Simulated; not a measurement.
Electron mobility of a polar semiconductor by Rode's iterative solution of the Boltzmann equation: one step, computed by a small program.

The distribution is f(E) + e F l(E) (-df/dE) cos(theta) for a weak field F, theta counted from the force; l(E) is a mean free path. Elastic processes enter by their momentum rate, polar optical phonons by out- and in-scattering terms. One valley only: where upper valleys lie close, measured mobilities are lower. The density n is prescribed, even where a narrow-gap material would have more intrinsic carriers.

Task: Fermi level and screening. Kane band: hbar^2 k^2/(2 m) = E (1 + alpha E), speed v = hbar k/(m (1 + 2 alpha E)), states per spin, volume and energy g(E) = m k (1 + 2 alpha E)/(2 pi^2 hbar^2); overlap factors are set to 1. Masses are multiplied by m_0 and all formulas are in SI units. The reduced Fermi level eta = E_F/(k_B T) solves n = 2 Z int g f dE with f = 1/(1 + exp(x - eta)) (Z = 1 unless valleys are given); screening length L_s = sqrt(eps_s eps_0 k_B T/(e^2 dn/deta)), dn/deta = 2 Z int g f (1 - f) dE. Integrals over x = E/(k_B T) use 160 Gauss-Legendre points in u = sqrt(x) from 0 to sqrt(max(eta, 0) + 32). N_I = n (1 + C)/(1 - C).

Inputs (values chosen for the exercise, modelled on ZnO):
```
quantity,value,unit
effective mass m,0.277,m_0
non-parabolicity alpha,0.16,1/eV
static permittivity eps_s,8.1,-
electron density n,8.8e+16,1/cm^3
compensation ratio C,0,-
temperature T,500,K
```

Band: Kane. Elastic processes: acoustic, piezoelectric, impurity.

Constants: k_B = 8.617333262e-05 eV/K; m_0 = 9.1093837015e-31 kg; e = 1.602176634e-19 C; hbar = 1.054571817e-34 J s; eps_0 = 8.8541878128e-12 F/m; k_B = 1.380649e-23 J/K.

Give: reduced Fermi level eta; screening length L_s; ionised impurity density N_I.

Result:

reduced Fermi level eta = -4.516

screening length L_s = 14.83 nm

ionised impurity density N_I = 8.80e+16 1/cm^3

Timing: the run behind this took 0.01 s (wall time) on one thread of Intel Xeon at 2.3 GHz. The host was shared with other jobs, which can slow a run.
